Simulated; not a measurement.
# Worked calculation: p-channel MOS with a buried SiGe layer: buried and surface channels

A small program, `OMP_NUM_THREADS=1 python calculate.py 2042074 2042075 out.jsonl`; Intel Xeon 2.30GHz, shared host, one thread, about 0.02 s. Printed values are rounded.

Gate, insulator, undoped silicon cap (tc), undoped SiGe layer (tw), n-type body with full ionisation. One permittivity for all semiconductor layers. u is the upward band bending at the top of the SiGe layer, where the buried holes p2 sit as a sheet; the surface holes p1 sit at the insulator. Each sheet is one two-dimensional band: p = D Vt ln(1 + exp(eta)), D = m m0 q/(pi hbar^2). E0 = Eg - Vt ln(Nc/Nd) is the height of the Fermi level above the valence edge in the neutral body. Cox = eps0 eox/tox.

Parameters, values chosen for the exercise; band and dielectric values close to those of silicon: temperature T = 250 K; band gap Eg = 1.12 eV; relative permittivity eps_r = 11.8; conduction-band density of states at T Nc = 2.09e19 cm^-3; relative permittivity of the gate insulator (close to hafnium oxide) eox = 22.3; insulator thickness tox = 18 nm; donor density of the body below the channel Nd = 1.2e17 cm^-3; flat-band voltage Vfb = 0.55 V; germanium fraction of the buried layer x = 0.38; valence-band offset per unit of x kv = 0.77 eV; silicon cap thickness tc = 2.2 nm; thickness of the SiGe layer tw = 4.4 nm; density-of-states mass of holes at the surface m1 = 0.5 m0; density-of-states mass of holes in the SiGe m2 = 0.3 m0; hole mobility at the surface u1 = 96 cm^2/(V s); hole mobility in the SiGe u2 = 380 cm^2/(V s); quantisation energy, taken equal in both channels Eq = 0.06 eV; gate voltage Vg = -1.23 V.

Constants: q = 1.602176634e-19 C, kB = 1.380649e-23 J/K, hbar = 1.054571817e-34 J s, m0 = 9.1093837015e-31 kg, Vt = kB T/q, eps0 = 8.8541878128e-14 F/cm where lengths are in cm. Results are converted to the units shown.

Range of the model: Fixed quantisation energies and sheet charges are rough: real levels rise with the field, and thin caps let the two channels merge.

## Starting value

u = 0.87 V.

u at the start = 0.87 V

## Iteration 1: new u

Depletion below the SiGe: u - Vt = q Nd W^2/(2 eps0 eps_r) + q Nd W tw/(eps0 eps_r); N_dep = Nd W; eta2 = (u + kv x - Eq - E0)/Vt; us = u + q (N_dep + p2) tc/(eps0 eps_r); eta1 = (us - Eq - E0)/Vt; Vg = Vfb - us - q (N_dep + p1 + p2)/Cox. Newton step u(new) = u - (Vg(u) - Vg)/s, s = dVg/du by central differences over 1e-6 V.

W = 91.72908 nm
N_dep = 1.100749e12 cm^-2
p2 = 1.178498e13 cm^-2
us = 1.304722 V
p1 = 4.926849e13 cm^-2
Vg(u) = -9.832924 V
s = -181.9084
u after iteration 1 = 0.8227074 V

## Iteration 2: new u

As before.

W = 89.01735 nm
N_dep = 1.068208e12 cm^-2
p2 = 6.119234e12 cm^-2
us = 1.065188 V
p1 = 2.754036e12 cm^-2
Vg(u) = -1.967233 V
s = -88.53627
u after iteration 2 = 0.8143805 V

## Iteration 3: new u

As before.

W = 88.53170 nm
N_dep = 1.062380e12 cm^-2
p2 = 5.204645e12 cm^-2
us = 1.025809 V
p1 = 5.726203e11 cm^-2
Vg(u) = -1.474803 V
s = -37.28222
u after iteration 3 = 0.8078143 V

## Course of the iteration

Stop when the step is below 1e-10 V, or after 40 iterations.

Course of the iteration:

| iteration | u before the step (V) | step (V) |
|---|---|---|
| 1 | 0.87 | -0.0473 |
| 2 | 0.8227074 | -8.33e-3 |
| 3 | 0.8143805 | -6.57e-3 |
| 4 | 0.8078143 | -2.19e-3 |
| 5 | 0.8056267 | -1.05e-4 |
| 6 | 0.8055218 | -1.90e-7 |
| 7 | 0.8055216 | -6.13e-13 |

Converged in 7 iterations.

## Hole sheets and mean mobility

converged u = 0.8055216 V

Depletion below the SiGe: u - Vt = q Nd W^2/(2 eps0 eps_r) + q Nd W tw/(eps0 eps_r); N_dep = Nd W; eta2 = (u + kv x - Eq - E0)/Vt; us = u + q (N_dep + p2) tc/(eps0 eps_r); eta1 = (us - Eq - E0)/Vt; Vg = Vfb - us - q (N_dep + p1 + p2)/Cox. Share p2/(p1 + p2); mean mobility (u1 p1 + u2 p2)/(p1 + p2); field in the cap q (N_dep + p2)/(eps0 eps_r).

p2 = 4.287173e12 cm^-2
p1 = 9.428317e10 cm^-2
share in the SiGe = 97.84813 %
mean mobility = 373.8887 cm^2/(V s)
field in the cap = 0.8193902 MV/cm
drop across the cap = 0.1802658 V

The drop across the cap is 0.616 of the offset kv x = 0.293 eV, so the surface is the shallower well for holes.
